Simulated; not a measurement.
Changing the doping N: MOS capacitor with interface traps: C-V stretch-out, conductance peak and subthreshold swing. Computed by a small Python program. Command: `OMP_NUM_THREADS=1 python calculate.py 3018745 3018746 out.jsonl mostraps sweep`. One thread of a shared host (Intel(R) Xeon(R) Processor @ 2.30GHz), about 0.01 s of CPU time with the checks.

Energies at the interface are counted from the valence band. psi > 0 means bending towards depletion, so the surface potential is +psi. Boltzmann statistics, full ionisation, no quantum confinement. Traps are neutral when filled up to E_n, with a sharp (zero-temperature) occupation.

Inputs (values chosen for the exercise, modelled on germanium, with an insulator like HfO2):

| quantity | value | unit |
|---|---|---|
| gap E_g | 0.662 | eV |
| electron mass m_e | 0.221 | m_0 |
| valleys M_c | 4 | - |
| hole mass m_h | 0.336 | m_0 |
| dielectric constant eps_s | 15.7 | - |
| insulator constant eps_ox | 20.9 | - |
| insulator thickness t_ox | 39 | nm |
| work-function difference phi_ms | -0.51 | V |
| fixed charge N_f | -5.1e+10 | cm^-2 |
| trap density D_0 | 8.7e+10 | cm^-2 eV^-1 |
| neutrality level E_n | 0.315 | eV |
| band bending towards depletion psi | 0.31 | V |
| temperature T | 200 | K |

Substrate: p-type. Trap spectrum: flat.

Constants: m_0 = 9.1093837015e-31 kg; k_B = 1.380649e-23 J/K; h = 6.62607015e-34 J s; k_B = 8.617333262e-05 eV/K; eps_0 = 8.8541878128e-12 F/m; e = 1.602176634e-19 C.

Method:
- N_c = 2 M_c (2 pi m_e k_B T/h^2)^(3/2) and N_v = 2 (2 pi m_h k_B T/h^2)^(3/2), masses in units of m_0.
- n_i = sqrt(N_c N_v) exp(-E_g/2 k_B T); E_F = k_B T ln(N_v/N); phi_B = (k_B T/e) ln(N/n_i); L_D = sqrt(eps_s eps_0 k_B T/(e^2 N)); C_ox = eps_ox eps_0/t_ox.
- With u = psi/k_B T and r = (n_i/N)^2: F = sqrt(exp(-u) + u - 1 + r (exp(u) - u - 1)); Q_s = -sign(u) sqrt(2) eps_s eps_0 (k_B T/e) F/L_D; C_s = (eps_s eps_0/(sqrt(2) L_D)) |1 - exp(-u) + r (exp(u) - 1)|/F; at high frequency, below strong inversion, the terms in r are dropped.
- D(E) = D_0.
- E_F at the interface is E_s = E_F + psi; Q_it = -e int from E_n to E_s of D(E) dE; C_it = e D(E_s) (per volt); V_G = phi_ms + psi - (Q_s + Q_it + e N_f)/C_ox.
- C_LF = [1/C_ox + 1/(C_s + C_it)]^-1; C_HF = [1/C_ox + 1/C_s(HF)]^-1; high-low estimate D = [(1/C_LF - 1/C_ox)^-1 - (1/C_HF - 1/C_ox)^-1]/e; stretch-out |dV_G/d psi| = 1 + (C_s + C_it)/C_ox; swing factor at this bending (the subthreshold swing when psi lies between phi_B and 2 phi_B) S = ln(10) (k_B T/e)(1 + (C_s(HF) + C_it)/C_ox).

One run for each value:

| doping N (cm^-3) | swing factor S (mV/decade) | C_HF (microF/cm^2) | gate voltage V_G (V) | Debye length L_D (nm) |
|---|---|---|---|---|
| 4.00e+14 | 41.882 | 0.01202 | -0.16319 | 193.35 |
| 2.00e+15 | 43.157 | 0.02607 | -0.14524 | 86.47 |
| 8.00e+15 | 45.464 | 0.04942 | -0.11191 | 43.23 |
| 4.00e+16 | 51.166 | 0.09790 | -0.02859 | 19.33 |
| 2.00e+17 | 63.918 | 0.17443 | 0.15874 | 8.65 |

Over the rows, swing factor S (mV/decade) rises from 41.9 to 63.9 (exponent d ln y / d ln x 0.019 between the first rows and 0.14 between the last); C_HF (microF/cm^2) rises from 0.0120 to 0.174 (exponent d ln y / d ln x 0.48 between the first rows and 0.36 between the last); gate voltage V_G (V) rises from -0.163 to 0.159.  Left out: 1.00e14 (the bending passes strong inversion). Left out: 7.00e17, 3.00e18 (the substrate is degenerate or intrinsic).

Caution (rows 2.00e17): the bulk E_F lies within 3 k_B T of the majority band, where the dopants may be only partly ionised.
